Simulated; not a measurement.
Worked calculation: photoconductance decay in a wafer: bulk and surface recombination modes, and iron detection by pair splitting. Computed by a small Python program that keeps every step. Command: `OMP_NUM_THREADS=1 python calculate.py 3114247 3114248 out.jsonl pcd walk`. One thread of a shared host (Intel(R) Xeon(R) Processor @ 2.30GHz), about 0.01 s of CPU time with the checks. Intermediate numbers are printed to about 6 digits and carried at full precision; extremes and crossings named in words are read from the listed rows.

Both faces of the wafer have the same S; injection is low and all coefficients are constant. x runs from -W/2 to W/2.

Inputs (values chosen for the exercise, modelled on p-type silicon):
```
quantity                                   value         unit
thickness W                                  775   micrometre
diffusivity D                                 27       cm^2/s
bulk lifetime tau_b without iron              29  microsecond
surface recombination velocity S              53         cm/s
absorption coefficient alpha                3900         1/cm
iron density [Fe]                        5.5e+10       1/cm^3
electron cross section of Fe_i           8.2e-15         cm^2
effective electron cross section of FeB  3.8e-16         cm^2
thermal velocity v_th                    1.1e+07         cm/s
boron density N_A                        6.9e+15       1/cm^3
storage temperature T                        285            K
```

Constants: k_B = 8.617333262e-05 eV/K.

## Newton steps for the first mode

h = S W/(2 D). Solve f(b) = b sin b - h cos b = 0 from b = (pi/2) sqrt(h/(h + pi^2/4)), with f'(b) = (1 + h) sin b + b cos b; four steps.

h = 0.0760648

Steps:
```
step         b  residual f(b)
0     0.271643   -3.89747e-04
1     0.272351    4.83063e-07
2     0.272350              0
3     0.272350              0
4     0.272350              0
```

## Decay rates of the even modes

Even modes cos(a x) obey b tan b = S W/(2 D) with b = a W/2, odd modes sin(a x) obey -b cot b = S W/(2 D); each decays at the rate 1/tau_b + D a^2.

The first four even modes: b, surface rate and decay time:
```
n      b_n  surface rate D a^2 (1/s)  decay time (microsecond)
0  0.27235               1.33376e+03                   27.9201
1  3.16562               1.80193e+05                    4.6582
2  6.29527               7.12605e+05                    1.3385
3  9.43284               1.59995e+06                    0.6118
```

## Effective lifetime

tau_eff is the decay time of the first mode. The surface time is 1/(D a^2) of that mode; shortcuts for it are W/(2 S), W^2/(pi^2 D) and their sum, whose error is sum/surface time - 1.

tau_eff = 27.9201 microsecond

surface time = 749.762 microsecond

W/(2 S) = 731.132 microsecond

W^2/(pi^2 D) = 22.5393 microsecond

error of the sum = 0.521384 %

tau_eff/tau_b = 0.962761

The surfaces are slow against diffusion, so W/(2 S) is the larger part. tau_eff is within 3.7 % of tau_b.

## Weights of the modes

Light from one face makes n(x, 0) proportional to exp(-alpha (x + W/2)). Only even modes carry the thickness average: weight c_n = [sin b/b] int n cos(a x) dx / (int cos^2(a x) dx x mean n), with int exp(-alpha (x + W/2)) cos(a x) dx = [alpha cos b (1 - E) + a sin b (1 + E)]/(alpha^2 + a^2), E = exp(-alpha W), and int cos^2 = W/2 + sin(2 b)/(2 a).

weights c_0 to c_5: 0.975519  0.015059  0.003826  0.001702  0.000956  0.000610

## The decay curve

Mean density = sum_n c_n exp(-t/tau_n) over 60 modes; the local decay time is -1/(d ln n/dt).

Decay:
```
t / (W^2/(pi^2 D))  t (microsecond)  mean density/start  local decay time (microsecond)
0.02                         0.4508            0.977485                         23.2595
0.05                         1.1270            0.950710                         25.0877
0.10                         2.2539            0.909899                         26.1259
0.20                         4.5079            0.835927                         26.9143
0.50                        11.2696            0.652875                         27.6361
1.00                        22.5393            0.435269                         27.8819
2.00                        45.0785            0.194109                         27.9194
```

The local decay time goes from 23.3 to 27.9 microsecond against tau_eff = 27.9.

## Iron from pair splitting

Low-injection rates add: 1/tau = 1/tau_eff + v_th sigma [Fe], with sigma of FeB before and of Fe_i after the pairs are split; [Fe] = C (1/tau_after - 1/tau_before), C = 1/(v_th (sigma_i - sigma_FeB)); a 1 % change needs about [Fe] = 0.01 C/tau_eff. The value for FeB is an effective one that includes re-emission from its level.

lifetime with pairs = 27.7420 microsecond

lifetime after splitting = 24.5233 microsecond

factor C = 1.16252e+13 microsecond/cm^3

drop of the lifetime = 11.6022 %

[Fe] for a 1 % change at this tau_eff = 4.16374e+09 1/cm^3

The other recombination paths cancel in the difference of rates, but they set how large the change is: 12 % is easy to see.

## Pairs form again

Association time tau_a = 5.7e5 (T/N_A) exp(0.66 eV/(k_B T)) s with T in K and N_A in 1/cm^3 (an empirical form); the unpaired share is exp(-t/tau_a).

tau_a = 183.986 min

time until 5 % have paired = 566.235 s

time until 99 % have paired = 14.1214 h

Checks made by the program: Newton steps against bracketing (relative difference below 1e-10); sum of 400 weights (relative difference 2e-07).
